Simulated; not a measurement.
Worked calculation: gas equilibrium in the Si-H-Cl system over solid silicon: deposition, etching and selectivity. Computed by a small Python program that keeps every step. Command: `OMP_NUM_THREADS=1 python calculate.py 3001860 3001861 out.jsonl sicl walk`. One thread of a shared host (Intel(R) Xeon(R) Processor @ 2.30GHz), about 0.2 s of CPU time with the checks. Intermediate numbers are printed to about 6 digits and carried at full precision; extremes and crossings named in words are read from the listed rows.

Ideal gas over pure silicon; species H2, HCl, SiCl4, SiHCl3, SiH2Cl2, SiCl2; Cl2 and SiH4 are negligible. Pressures in bar.

Inputs (values chosen for the exercise, modelled on the Si-H-Cl system):

| quantity | value | unit |
|---|---|---|
| temperature T | 1240 | K |
| pressure p | 0.03 | bar |
| source per H2 in the feed y_s | 0.0048 | - |
| HCl per H2 in the feed y_h | 0 | - |
| start: log10 p(HCl)/bar | -3 | - |
| largest number of steps | 60 | - |

Silicon source: SiH2Cl2.

dH of formation from Si, H2, Cl2 (kJ/mol): HCl -94.17, SiCl4 -661.9, SiHCl3 -495.8, SiH2Cl2 -326.9, SiCl2 -171.2

dS of formation (J/(mol K)): HCl 5.98, SiCl4 -125, SiHCl3 -106, SiH2Cl2 -93.1, SiCl2 35

Constants: R = 8.314462618 J/(mol K).

## Equilibrium constants

K_i = exp[-(dH_i - T dS_i)/(R T)]. Eliminating Cl2 with HCl, a species SiH_a Cl_c has p = K_i K_HCl^(-c) p(HCl)^c p(H2)^((a - c)/2) =: Q_i p(HCl)^c p(H2)^((a - c)/2).

log10 K_i: HCl 4.2792, SiCl4 21.3526, SiHCl3 15.3483, SiH2Cl2 8.9073, SiCl2 9.0398

log10 Q_i: SiCl4 4.23594, SiHCl3 2.51077, SiH2Cl2 0.34902, SiCl2 0.48146

## Ratios in the feed

Per H2: Cl = 2 y_s + y_h, H = 2 + 2 y_s + y_h, Si = y_s. Cl/H is conserved; Si/Cl is not.

Cl/H = 0.00477707

Si/Cl in the feed = 0.5

## Solving for the gas

Two unknowns: for a trial p(HCl), p(H2) follows from the sum of pressures = p; the residual is r = log10[(sum c p)/(2 p(H2) + sum a p)] - log10(Cl/H), the sums running over all species with c chlorine and a hydrogen atoms, HCl included. Newton steps in log10 p(HCl) with a backward difference of 1e-6; where no p(H2) fits (a dash) the trial is lowered by 0.5 and later steps stay below it, by halving; the larger root for p(H2) is taken; stop at |r| < 1e-10.

Iteration:

| step | log10 p(HCl) | p(H2) (bar) | residual r |
|---|---|---|---|
| 1 | -3.00000 | 0.0288609 | 6.76043e-01 |
| 2 | -3.46941 | 0.0296480 | 1.08423e-01 |
| 3 | -3.56899 | 0.0297223 | 1.11878e-03 |
| 4 | -3.57004 | 0.0297230 | 9.91940e-08 |
| 5 | -3.57004 | 0.0297230 | 0 |

partial pressures (bar): H2 0.0297230, HCl 2.69128e-04, SiCl4 1.02234e-07, SiHCl3 2.12595e-07, SiH2Cl2 1.61785e-07, SiCl2 7.38387e-06

converged (1 yes, 0 no) = 1

The main silicon carrier is SiCl2, with 94 % of the gaseous silicon.

## Deposition or etching

(Si/Cl) in equilibrium = sum of silicon species/(sum c p). Yield = 1 - (Si/Cl)eq/(Si/Cl)feed: positive for deposition, negative for etching. The feed is at the boundary when y_s/(Cl per H2) equals the equilibrium ratio.

Si/Cl in equilibrium = 0.0275549

equilibrium yield = 0.944890

share of chlorine as HCl = 0.943428

Up to 94 % of the silicon fed can deposit.

## Temperature

The formulas are those given above.

Shares of the gaseous silicon, Si/Cl and yield (1 - (Si/Cl)eq/(Si/Cl)feed):

| T (K) | SiCl4 | SiHCl3 | SiH2Cl2 | SiCl2 | Si/Cl | yield |
|---|---|---|---|---|---|---|
| 900 | 0.643130 | 0.302700 | 0.0470539 | 0.007116 | 0.195166 | 0.609669 |
| 1000 | 0.547366 | 0.315005 | 0.0621551 | 0.075474 | 0.105669 | 0.788663 |
| 1100 | 0.242199 | 0.219257 | 0.0701701 | 0.468373 | 0.039969 | 0.920062 |
| 1200 | 0.032334 | 0.053399 | 0.0319813 | 0.882286 | 0.027640 | 0.944720 |
| 1300 | 0.003482 | 0.010004 | 0.0106497 | 0.975864 | 0.028575 | 0.942850 |
| 1400 | 0.000476 | 0.002210 | 0.0038747 | 0.993439 | 0.031122 | 0.937757 |
| 1500 | 0.000084 | 0.000590 | 0.0015953 | 0.997731 | 0.033799 | 0.932402 |
| 1600 | 0.000018 | 0.000185 | 0.0007321 | 0.999065 | 0.036376 | 0.927247 |

Si/Cl in equilibrium is least among these rows at 1200 K (0.0276), where the yield peaks at 0.945. On the cool side the chlorosilanes are stable and hold silicon; on the hot side SiCl2, favoured by entropy, takes it back (0.7 % of the gaseous silicon at 900 K, 99.9 % at 1600 K).

## Source concentration

No added HCl in this table; deposit per H2 = y_s x yield.

At T and p:

| y_s | Cl/H | Si/Cl | yield | deposit per H2 |
|---|---|---|---|---|
| 0.001 | 0.000999 | 0.006085 | 0.987830 | 0.000988 |
| 0.003 | 0.002991 | 0.017678 | 0.964645 | 0.002894 |
| 0.01 | 0.009901 | 0.053590 | 0.892819 | 0.008928 |
| 0.03 | 0.029126 | 0.123577 | 0.752846 | 0.022585 |
| 0.06 | 0.056604 | 0.173044 | 0.653911 | 0.039235 |
| 0.1 | 0.090909 | 0.201905 | 0.596190 | 0.059619 |
| 0.2 | 0.166667 | 0.228290 | 0.543419 | 0.108684 |
| 0.35 | 0.259259 | 0.241001 | 0.517999 | 0.181299 |

The yield falls from 0.988 to 0.518 as the chlorine content rises, because the chlorides go as higher powers of p(HCl). The deposit per H2 still rises in the last row.

Checks made by the program: sum of pressures and Cl/H (relative difference below 1e-10).
